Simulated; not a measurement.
Sublimation growth of silicon carbide: vapour species, transport through an inert gas, growth rate and heat balance. Changing the boule length. Computed by a small Python program. Command: `OMP_NUM_THREADS=1 python calculate.py 3120664 3120665 out.jsonl pvt sweep`. One thread of a shared host (Intel(R) Xeon(R) Processor @ 2.30GHz), about 0.01 s of CPU time with the checks.

One-dimensional transport from source to seed; both surfaces are in equilibrium with SiC and carbon. Silicon is in excess in the vapour, so the carbon flux sets the growth. Molar volume of SiC 12.47 cm^3/mol; masses 28.09, 68.18 and 52.11 g/mol for Si, Si2C and SiC2.

Inputs (values chosen for the exercise, of the order of those over SiC in contact with graphite):

| quantity | value | unit |
|---|---|---|
| A(Si) | 12.82 | - |
| B(Si) | 27480 | K |
| A(Si2C) | 14.88 | - |
| B(Si2C) | 34190 | K |
| A(SiC2) | 15.15 | - |
| B(SiC2) | 34040 | K |
| seed temperature T | 2470 | K |
| source less seed temperature | 15 | K |
| gap L | 4.4 | cm |
| inert gas pressure p | 800 | Pa |
| diffusivity at 273 K and 1e5 Pa | 0.14 | cm^2/s |
| temperature exponent of D | 1.65 | - |
| sticking coefficient alpha | 0.27 | - |
| thermal conductivity of the crystal | 0.2 | W/(cm K) |
| heat released per mole of SiC | 613 | kJ/mol |

Constants: k_B = 1.380649e-23 J/K; u = 1.6605390666e-27 kg; N_A = 6.02214076e+23 1/mol.

Method:
- log10(p_i/Pa) = A_i - B_i/T.
- D = D0 (T_m/273)^n (1e5/p) at the mean temperature T_m. Flux of species i: J_i = (p_source - p_seed)/(R_d + R_i), R_d = k_B T_m L/D, R_i = 2 sqrt(2 pi m_i k_B T_m)/alpha for the two surfaces. Growth rate = (J_Si2C + 2 J_SiC2) V_m/N_A.
- Excess silicon = (J_Si + 2 J_Si2C + J_SiC2)/(J_Si2C + 2 J_SiC2) - 1.
- The heat of growth q = rate x heat/V_m must flow back through the boule and raises its face by q h/k. With the back of the boule held at T, the face sits at T + x where x = q(T + x, dT - x) h/k; other heat flows are left out.

One run for each value:

| boule length (cm) | rate with self-heating (mm/h) | rise of the face x (K) | loss of rate (%) |
|---|---|---|---|
| 0.10 | 0.03836 | 0.026 | 0.16 |
| 0.19 | 0.03831 | 0.050 | 0.30 |
| 0.35 | 0.03821 | 0.091 | 0.55 |
| 0.65 | 0.03803 | 0.169 | 1.03 |
| 1.20 | 0.03770 | 0.309 | 1.88 |
| 2.30 | 0.03706 | 0.582 | 3.55 |
| 4.30 | 0.03594 | 1.055 | 6.45 |
| 8.00 | 0.03403 | 1.859 | 11.42 |

Over the rows, rate with self-heating (mm/h) falls from 0.0384 to 0.0340 (exponent d ln y / d ln x -0.0022 between the first rows and -0.088 between the last); rise of the face x (K) rises from 0.0262 to 1.86 (exponent d ln y / d ln x 1.00 between the first rows and 0.91 between the last); loss of rate (%) rises from 0.159 to 11.4 (exponent d ln y / d ln x 1.00 between the first rows and 0.92 between the last).
